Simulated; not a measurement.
# Worked calculation: p-channel MOS with a buried SiGe layer: buried and surface channels

Numbers from a small program (`OMP_NUM_THREADS=1 python calculate.py 2042036 2042037 out.jsonl`; about 0.03 s on one thread of a shared Intel Xeon 2.30GHz). Printed values are rounded.

Gate, insulator, undoped silicon cap (tc), undoped SiGe layer (tw), n-type body with full ionisation. One permittivity for all semiconductor layers. u is the upward band bending at the top of the SiGe layer, where the buried holes p2 sit as a sheet; the surface holes p1 sit at the insulator. Each sheet is one two-dimensional band: p = D Vt ln(1 + exp(eta)), D = m m0 q/(pi hbar^2). E0 = Eg - Vt ln(Nc/Nd) is the height of the Fermi level above the valence edge in the neutral body. Cox = eps0 eox/tox.

Values chosen for this exercise; band and dielectric values close to those of silicon:
- T = 350 K (temperature)
- Eg = 1.14 eV (band gap)
- eps_r = 11.6 (relative permittivity)
- Nc = 3.5e19 cm^-3 (conduction-band density of states at T)
- eox = 3.9 (relative permittivity of the gate insulator (close to silicon dioxide))
- tox = 2.1 nm (insulator thickness)
- Nd = 4.2e17 cm^-3 (donor density of the body below the channel)
- Vfb = 0.01 V (flat-band voltage)
- x = 0.33 (germanium fraction of the buried layer)
- kv = 0.83 eV (valence-band offset per unit of x)
- tc = 4.3 nm (silicon cap thickness)
- tw = 10.7 nm (thickness of the SiGe layer)
- m1 = 0.48 m0 (density-of-states mass of holes at the surface)
- m2 = 0.37 m0 (density-of-states mass of holes in the SiGe)
- u1 = 55 cm^2/(V s) (hole mobility at the surface)
- u2 = 360 cm^2/(V s) (hole mobility in the SiGe)
- Eq = 0.05 eV (quantisation energy, taken equal in both channels)
- Vg = -1.23 V (gate voltage)

Constants: q = 1.602176634e-19 C, kB = 1.380649e-23 J/K, hbar = 1.054571817e-34 J s, m0 = 9.1093837015e-31 kg, Vt = kB T/q, eps0 = 8.8541878128e-14 F/cm where lengths are in cm. Results are converted to the units shown.

Range of the model: Fixed quantisation energies and sheet charges are rough: real levels rise with the field, and thin caps let the two channels merge.

## Starting value

u = 0.73 V.

u at the start = 0.73 V

## Iteration 1: new u

Depletion below the SiGe: u - Vt = q Nd W^2/(2 eps0 eps_r) + q Nd W tw/(eps0 eps_r); N_dep = Nd W; eta2 = (u + kv x - Eq - E0)/Vt; us = u + q (N_dep + p2) tc/(eps0 eps_r); eta1 = (us - Eq - E0)/Vt; Vg = Vfb - us - q (N_dep + p1 + p2)/Cox. Newton step u(new) = u - (Vg(u) - Vg)/s, s = dVg/du by central differences over 1e-6 V.

W = 36.74317 nm
N_dep = 1.543213e12 cm^-2
p2 = 7.486783e11 cm^-2
us = 0.8837327 V
p1 = 1.957221e10 cm^-2
Vg(u) = -1.098951 V
s = -5.160870
u after iteration 1 = 0.7553928 V

## Iteration 2: new u

As before.

W = 37.55319 nm
N_dep = 1.577234e12 cm^-2
p2 = 1.582917e12 cm^-2
us = 0.9673655 V
p1 = 3.058953e11 cm^-2
Vg(u) = -1.295081 V
s = -12.46537
u after iteration 2 = 0.7501719 V

## Iteration 3: new u

As before.

W = 37.38776 nm
N_dep = 1.570286e12 cm^-2
p2 = 1.364543e12 cm^-2
us = 0.9470308 V
p1 = 1.578035e11 cm^-2
Vg(u) = -1.238362 V
s = -9.543910
u after iteration 3 = 0.7492957 V

## Course of the iteration

Stop when the step is below 1e-10 V, or after 40 iterations.

Course of the iteration:
```
iteration,u before the step (V),step (V)
1,0.73,0.0254
2,0.7553928,-5.22e-3
3,0.7501719,-8.76e-4
4,0.7492957,-1.69e-5
5,0.7492788,-5.98e-9
6,0.7492788,< 1e-14
```

Converged in 6 iterations.

## Hole sheets and mean mobility

converged u = 0.7492788 V

Depletion below the SiGe: u - Vt = q Nd W^2/(2 eps0 eps_r) + q Nd W tw/(eps0 eps_r); N_dep = Nd W; eta2 = (u + kv x - Eq - E0)/Vt; us = u + q (N_dep + p2) tc/(eps0 eps_r); eta1 = (us - Eq - E0)/Vt; Vg = Vfb - us - q (N_dep + p1 + p2)/Cox. Share p2/(p1 + p2); mean mobility (u1 p1 + u2 p2)/(p1 + p2); field in the cap q (N_dep + p2)/(eps0 eps_r).

p2 = 1.329898e12 cm^-2
p1 = 1.416527e11 cm^-2
share in the SiGe = 90.37391 %
mean mobility = 330.6404 cm^2/(V s)
field in the cap = 0.4522210 MV/cm
drop across the cap = 0.1944550 V

The drop across the cap is 0.710 of the offset kv x = 0.274 eV, so the surface is the shallower well for holes.
